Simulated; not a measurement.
Mobility limited by charged threading dislocations: one step, computed by a small program.

Parallel lines trap electrons, one site every c, and the current flows across them. Donors are taken as fully ionised and statistics as non-degenerate; SI units, mass times m_0.

Question. Line charge and screening. The filling is f = f_0; Read radius R = sqrt(f/(pi c N)). Free electrons n = N - f N_dis/c; screening length lambda = sqrt(eps eps_0 k_B T/(e^2 n)).

Inputs (values chosen for the exercise, modelled on GaN):
```
quantity,value,unit
effective mass m,0.2,m_0
permittivity eps,9.7,-
site spacing c along the line,5.185,angstrom
largest filling f_0,0.5,-
dislocation density N_dis,4.7e+08,1/cm^2
donor density N,2.5e+18,1/cm^3
temperature T,250,K
```

Band: parabolic. Filling of the line: given.

Constants: eps_0 = 8.8541878128e-12 F/m; k_B = 1.380649e-23 J/K; e = 1.602176634e-19 C.

Give: filling f; Read radius R; free electrons n; screening length lambda; share of electrons trapped.

Answer.

filling f = 0.5

Read radius R = 11.081 nm

free electrons n = 2.4955e+18 1/cm^3

screening length lambda = 2.1512 nm

share of electrons trapped = 0.18129 %

The depleted cylinders cover 0.18 % of the area; the mean distance between lines is 461 nm. Caution: n exceeds half of N_c, so classical statistics and Debye screening are rough. Caution: the Read radius sqrt(f/(pi c N)) exceeds three screening lengths: the line potential is not weak, and the Born approximation overstates the scattering, possibly several times.
